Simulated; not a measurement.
Worked calculation: Ellingham lines: oxide stability, oxygen pressures, gas ratios and reactions at interfaces. Computed by a small Python program that keeps every step. Command: `OMP_NUM_THREADS=1 python calculate.py 3015323 3015324 out.jsonl elling walk`. One thread of a shared host (Intel(R) Xeon(R) Processor @ 2.30GHz), about 0.01 s of CPU time with the checks. Intermediate numbers are printed to about 7 digits and carried at full precision; extremes and crossings named in words are read from the listed rows.

dG = dH - T dS with constant dH and dS, pure solids at unit activity unless said otherwise, pressures in bar. The gas reaction is 2 H2 + O2 -> 2 H2O. Melting, changes of phase, lower oxides and carbides, which would bend or add lines, are left out.

Inputs (values chosen for the exercise, modelled on MgO (oxide 1) and Cu2O (oxide 2)):
```
quantity                                      value       unit
dH of oxide 1                                 -1207  kJ/mol O2
dS of oxide 1                                  -221  J/(mol K)
dH of oxide 2                                  -337  kJ/mol O2
dS of oxide 2                                  -139  J/(mol K)
dH of the gas reaction                         -492  kJ/mol O2
dS of the gas reaction                         -110  J/(mol K)
metal atoms per O2 in oxide 1, n                  2          -
activity of metal 1 in an alloy              0.0011          -
temperature T                                   800          K
gas ratio supplied, reducing over oxidising   0.032          -
dH of 2 C + O2 -> 2 CO                         -223  kJ/mol O2
dS of 2 C + O2 -> 2 CO                          175  J/(mol K)
```

Reactions per mole of O2: 2 Mg + O2 -> oxide 1; 4 Cu + O2 -> oxide 2. Gas buffer: H2/H2O.

Constants: R = 8.314462618 J/(mol K).

## Free energies and dissociation pressures

dG = dH - T dS; metal and oxide coexist at log10 p(O2) = dG/(R T ln 10).

dG of oxide 1 = -1030.2 kJ/mol O2

dG of oxide 2 = -225.8 kJ/mol O2

log10 p(O2) of oxide 1 = -67.26384

log10 p(O2) of oxide 2 = -14.74294

Oxide 1 lies lower, so its metal takes oxygen from the other oxide.

## Displacement at an interface

Metal 2 + oxide 1 -> metal 1 + oxide 2 has dG_x = dG_2 - dG_1 per mole of O2 moved. With metal 1 dissolved at activity a the reaction gains n R T ln a; it is at equilibrium for log10 a* = -dG_x/(n R T ln 10). The lines cross at T_x = (dH_2 - dH_1)/(dS_2 - dS_1).

dG_x, pure metals = 804.4 kJ/mol O2

dG_x at the activity a = 713.7731 kJ/mol O2

log10 a* = -26.26045

Crossing temperature T_x: none between 300 and 2500 K

Oxide 1 is stable against metal 2, which can dissolve metal 1 only up to the activity 10^-26.3. Compounds of the two metals and mixed oxides are left out and can change the verdict.

## The gas buffer

log10 p(O2) of the gas = dG_gas/(R T ln 10) - 2 log10(ratio); an oxide is in equilibrium with the ratio log10 r* = (dG_gas - dG_oxide)/(2 R T ln 10).

dG of the gas reaction = -404 kJ/mol O2

log10 p(O2) of the gas = -23.38828

log10 r* of oxide 1 = 20.44293

log10 r* of oxide 2 = -5.817519

The gas oxidises metal 1 and keeps metal 2 clean: selective oxidation. The window for selective oxidation is 26.26 decades of the ratio wide.

## Temperature at which the supplied gas reduces oxide 1; reduction by carbon

With r* the gas ratio in equilibrium with oxide 1 (a higher ratio reduces it), r* = ratio at T_r = (dH_gas - dH_1)/(dS_gas - dS_1 + 2 R ln ratio), given only if between 300 and 2500 K. Carbon reduces oxide 1 at 1 bar of CO above T_C = (dH_C - dH_1)/(dS_C - dS_1); log10 p(CO) at T = (dG_1 - dG_C)/(2 R T ln 10).

T_r: none between 300 and 2500 K

T_C = 2484.848 K

log10 p(CO) = -21.78142

The CO line falls with T because the reaction makes gas, while oxide lines rise, so they cross. Pumping CO down to 1e-6 bar lowers T_C to 1573 K. Caution: T_C lies far above the range where constant dH and dS hold.

## The diagram

dG = dH - T dS for each reaction; the gas line is dG_gas - 2 R T ln(ratio), that is R T ln p(O2) of the supplied gas; the ratio in equilibrium with an oxide is log10 r* = (dG_gas - dG_oxide)/(2 R T ln 10).

Lines (kJ/mol O2):
```
T (K)   oxide 1  oxide 2  supplied gas  log10 r* 1  log10 r* 2
500    -1096.50  -267.50     -408.3815    34.44807   -8.853599
650    -1063.35  -246.65     -383.2959    25.82953   -6.985242
800    -1030.20  -225.80     -358.2103    20.44293   -5.817519
950     -997.05  -204.95     -333.1248    16.75737   -5.018551
1100    -963.90  -184.10     -308.0392    14.07696   -4.437483
1250    -930.75  -163.25     -282.9536    12.03985   -3.995872
1400    -897.60  -142.40     -257.8681    10.43926   -3.648891
1600    -853.40  -114.60     -224.4207     8.77198   -3.287453
```

Oxide 1 is stable in the supplied gas at all these T. Oxide 2 is reduced in the supplied gas at all these T. The gap of log10 r* between the oxides goes from 43.3 to 12.1 decades: it is the difference in dG over 2 R T ln 10.

Checks made by the program: the equilibrium ratio against the equilibrium constant of the reduction (relative difference below 1e-10).
